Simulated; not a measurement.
Electron mobility of a polar semiconductor by Rode's iterative solution of the Boltzmann equation: one step, computed by a small program.

The distribution is f(E) + e F l(E) (-df/dE) cos(theta) for a weak field F, theta counted from the force; l(E) is a mean free path. Elastic processes enter by their momentum rate, polar optical phonons by out- and in-scattering terms. One valley only: where upper valleys lie close, measured mobilities are lower. The density n is prescribed, even where a narrow-gap material would have more intrinsic carriers.

Question. Rates on one ladder of the grid. Kane band: hbar^2 k^2/(2 m) = E (1 + alpha E), speed v = hbar k/(m (1 + 2 alpha E)), states per spin, volume and energy g(E) = m k (1 + 2 alpha E)/(2 pi^2 hbar^2); overlap factors are set to 1. Masses are multiplied by m_0 and all formulas are in SI units. Phonon occupation N_q = 1/(exp(hbar w/(k_B T)) - 1). Acoustic deformation potential (elastic, equipartition, absorption and emission together): 1/tau = 2 pi k_B T D_A^2 g(E)/(hbar rho v_l^2). Singly charged impurities, momentum relaxation: 1/tau = N_I e^4 m (1 + 2 alpha E) Phi/(8 pi (eps_s eps_0)^2 hbar^3 k^3), with alpha = 0 for a parabolic band. Brooks-Herring: Phi = ln(1 + b) - b/(1 + b), b = 4 k^2 L_s^2. Polar optical, unscreened: W = e^2 w (1/eps_inf - 1/eps_s) m (1 + 2 alpha E') ln|(k + k')/(k - k')| / (4 pi eps_0 hbar^2 k), times N_q for absorption (E' = E + hbar w) and N_q + 1 for emission (E' = E - hbar w > 0), with alpha = 0 for a parabolic band; mean cosine of the angle <cos> = (k^2 + k'^2)/(2 k k') - 1/ln|(k + k')/(k - k')|. Energy grid E_j = (j + 1/2) hbar w/s, j = 0, 1, ..., up to (max(eta, 0) + 18) k_B T, so that E_j +/- hbar w are grid points; l = 0 beyond the grid; integrals are sums times the spacing. With f' = f(E'): out-scattering S_o = sum over absorption and emission of W (1 - f')/(1 - f); nu = sum of elastic rates; the in-scattering weights are c+ = W_abs <cos> (1 - f')/(1 - f) for E' = E + hbar w and c- likewise for emission.

Inputs (values chosen for the exercise, modelled on GaN):

| quantity | value | unit |
|---|---|---|
| effective mass m | 0.196 | m_0 |
| non-parabolicity alpha | 0.2 | 1/eV |
| static permittivity eps_s | 9.7 | - |
| high-frequency permittivity eps_inf | 5.3 | - |
| density rho | 6150 | kg/m^3 |
| sound velocity v_l | 7830 | m/s |
| acoustic deformation potential D_A | 8.1 | eV |
| optical phonon energy hbar w | 92.7 | meV |
| temperature T | 300 | K |
| grid points per phonon energy s | 8 | - |

Band: Kane. Elastic processes: acoustic, impurity.

reduced Fermi level eta = -6.036674

ionised impurity density N_I = 5.30e+15 1/cm^3

screening length L_s = 51.15589 nm

Constants: k_B = 8.617333262e-05 eV/K; k_B = 1.380649e-23 J/K; e = 1.602176634e-19 C; hbar = 1.054571817e-34 J s; m_0 = 9.1093837015e-31 kg; eps_0 = 8.8541878128e-12 F/m; hbar = 6.582119569e-16 eV s.

Give: Points j = s/2, s/2 + s, ... (the first seven rungs, or as many as the grid holds), rates in 1e12/s.

Answer.

Points j = s/2, s/2 + s, ... (the first seven rungs, or as many as the grid holds), rates in 1e12/s:

| E (meV) | v (m/s) | nu | S_o | c+ | c- |
|---|---|---|---|---|---|
| 52.1 | 3.012e+05 | 0.621 | 3.54 | 1.445 | 0.00 |
| 144.8 | 4.889e+05 | 0.867 | 76.57 | 1.795 | 29.90 |
| 237.5 | 6.103e+05 | 1.129 | 91.57 | 1.890 | 48.44 |
| 330.2 | 7.021e+05 | 1.378 | 94.43 | 1.925 | 55.45 |
| 422.9 | 7.761e+05 | 1.619 | 94.87 | 1.939 | 58.91 |

Points one phonon energy apart are coupled only to each other, so the grid falls into s independent ladders.

Cost: the run behind this took 0.01 s (wall time) on one thread of Intel Xeon at 2.3 GHz. The host was shared, so the time is rough.
